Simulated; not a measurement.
Inside a calculation. Model: sublimation growth of silicon carbide: vapour species, transport through an inert gas, growth rate and heat balance. Computed by a small Python program that keeps every step. Command: `OMP_NUM_THREADS=1 python calculate.py 3120129 3120130 out.jsonl pvt walk`. One thread of a shared host (Intel(R) Xeon(R) Processor @ 2.30GHz), about 0.01 s of CPU time with the checks. Intermediate numbers are printed to about 6 digits and carried at full precision; extremes and crossings named in words are read from the listed rows.

One-dimensional transport from source to seed; both surfaces are in equilibrium with SiC and carbon. Silicon is in excess in the vapour, so the carbon flux sets the growth. Molar volume of SiC 12.47 cm^3/mol; masses 28.09, 68.18 and 52.11 g/mol for Si, Si2C and SiC2.

Inputs (values chosen for the exercise, of the order of those over SiC in contact with graphite):
```
quantity,value,unit
A(Si),12.79,-
B(Si),27530,K
A(Si2C),14.93,-
B(Si2C),34220,K
A(SiC2),15.08,-
B(SiC2),34050,K
seed temperature T,2400,K
source less seed temperature,120,K
gap L,5.2,cm
inert gas pressure p,10000,Pa
diffusivity at 273 K and 1e5 Pa,0.089,cm^2/s
temperature exponent of D,1.74,-
sticking coefficient alpha,1,-
thermal conductivity of the crystal,0.23,W/(cm K)
heat released per mole of SiC,597,kJ/mol
boule length,3.3,cm
```

Constants: k_B = 1.380649e-23 J/K; u = 1.6605390666e-27 kg; N_A = 6.02214076e+23 1/mol.

## Vapour at seed and source

log10(p_i/Pa) = A_i - B_i/T. Si/C = (p_Si + 2 p_Si2C + p_SiC2)/(p_Si2C + 2 p_SiC2); the carbon carried is p_Si2C + 2 p_SiC2.

pressures at the seed (Pa): Si 20.8529, Si2C 4.6953, SiC2 7.8073

pressures at the source (Pa): Si 73.3494, Si2C 22.4200, SiC2 36.9909

Si/C in the vapour at the seed = 1.87351

total at the source = 132.760 Pa

ratio of carbon carried, source over seed = 4.74654

Si is the main species at the seed.

## Transport and growth rate

D = D0 (T_m/273)^n (1e5/p) at the mean temperature T_m. Flux of species i: J_i = (p_source - p_seed)/(R_d + R_i), R_d = k_B T_m L/D, R_i = 2 sqrt(2 pi m_i k_B T_m)/alpha for the two surfaces. Growth rate = (J_Si2C + 2 J_SiC2) V_m/N_A. Excess silicon = (J_Si + 2 J_Si2C + J_SiC2)/(J_Si2C + 2 J_SiC2) - 1.

D = 40.8032 cm^2/s

R_d/R_i for SiC2 = 1592.62

fluxes (1/(cm^2 s)): Si 1.21228e+16, Si2C 4.09202e+15, SiC2 6.73813e+15

growth rate = 0.0130963 mm/h

excess silicon per SiC grown = 0.539420

time for the boule at this rate = 2519.80 h

Diffusion through the gas limits the rate. These fluxes carry 0.54 silicon atoms per SiC beyond what growth needs; they must escape or react with the walls, and the source is left rich in carbon.

## Self-heating of the growth face

The heat of growth q = rate x heat/V_m must flow back through the boule and raises its face by q h/k. With the back of the boule held at T, the face sits at T + x where x = q(T + x, dT - x) h/k; other heat flows are left out.

heat of growth at the first rate = 0.0174162 W/cm^2

rise of the face x = 0.249666 K

rate with self-heating = 0.0130848 mm/h

loss of rate = 0.0872090 %

## Pressure as the throttle

The formulas are those given above.

Against the inert gas pressure:
```
p (Pa),D (cm^2/s),R_d/R_i for SiC2,rate (mm/h)
10,4.08032e+04,1.59262e+00,7.95156e+00
30,1.36011e+04,4.77787e+00,3.59178e+00
100,4.08032e+03,1.59262e+01,1.23063e+00
300,1.36011e+03,4.77787e+01,4.27577e-01
1000,4.08032e+02,1.59262e+02,1.30203e-01
3000,1.36011e+02,4.77787e+02,4.35882e-02
10000,4.08032e+01,1.59262e+03,1.30963e-02
30000,1.36011e+01,4.77787e+03,4.36731e-03
80000,5.10040e+00,1.27410e+04,1.63796e-03
```

The exponent d ln(rate)/d ln p is -0.72 between the first rows and -1.00 between the last; R_d equals R_i at p = 6.3 Pa. At 8e4 Pa the rate is 0.013 of that at 1000 Pa, which is why a high pressure can hold growth back during heat-up. Rows with p below a few times 130 Pa, the vapour pressure of the source, are outside the dilute model.

Checks made by the program: small-dT limit of the rate against the derivative of the pressures (relative difference 6e-06).
